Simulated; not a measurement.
Changing the gas ratio supplied, reducing over oxidising: Ellingham lines: oxide stability, oxygen pressures, gas ratios and reactions at interfaces. Computed by a small Python program. Command: `OMP_NUM_THREADS=1 python calculate.py 3025917 3025918 out.jsonl elling sweep`. One thread of a shared host (Intel(R) Xeon(R) Processor @ 2.30GHz), about 0.01 s of CPU time with the checks.

dG = dH - T dS with constant dH and dS, pure solids at unit activity unless said otherwise, pressures in bar. The gas reaction is 2 H2 + O2 -> 2 H2O. Melting, changes of phase, lower oxides and carbides, which would bend or add lines, are left out.

Inputs (values chosen for the exercise, modelled on TiO2 (oxide 1) and HfO2 (oxide 2)): dH of oxide 1 = -935.5 kJ/mol O2; dS of oxide 1 = -176 J/(mol K); dH of oxide 2 = -1156 kJ/mol O2; dS of oxide 2 = -189 J/(mol K); dH of the gas reaction = -492 kJ/mol O2; dS of the gas reaction = -110 J/(mol K); temperature T = 1225 K.

Reactions per mole of O2: Ti + O2 -> oxide 1; Hf + O2 -> oxide 2. Gas buffer: H2/H2O.

Constants: R = 8.314462618 J/(mol K).

Method. dG = dH - T dS; metal and oxide coexist at log10 p(O2) = dG/(R T ln 10). log10 p(O2) of the gas = dG_gas/(R T ln 10) - 2 log10(ratio); an oxide is in equilibrium with the ratio log10 r* = (dG_gas - dG_oxide)/(2 R T ln 10).

One run for each value:
```
gas ratio supplied, reducing over oxidising  log10 p(O2) of the gas  log10 p(O2) of oxide 1  log10 p(O2) of oxide 2
1.00e-03                                                      -9.23                  -30.70                  -39.42
3.00e-02                                                     -12.19                  -30.70                  -39.42
1.00e+00                                                     -15.23                  -30.70                  -39.42
3.00e+01                                                     -18.19                  -30.70                  -39.42
1.00e+03                                                     -21.23                  -30.70                  -39.42
3.00e+04                                                     -24.19                  -30.70                  -39.42
1.00e+06                                                     -27.23                  -30.70                  -39.42
3.00e+07                                                     -30.19                  -30.70                  -39.42
1.00e+09                                                     -33.23                  -30.70                  -39.42
```

What does the table show, and why?

Over the rows, log10 p(O2) of the gas falls from -9.23 to -33.2; log10 p(O2) of oxide 1 does not change; log10 p(O2) of oxide 2 does not change. Each decade of the ratio moves p(O2) of the gas by two decades; the gas reduces an oxide once its p(O2) lies below that of the oxide.
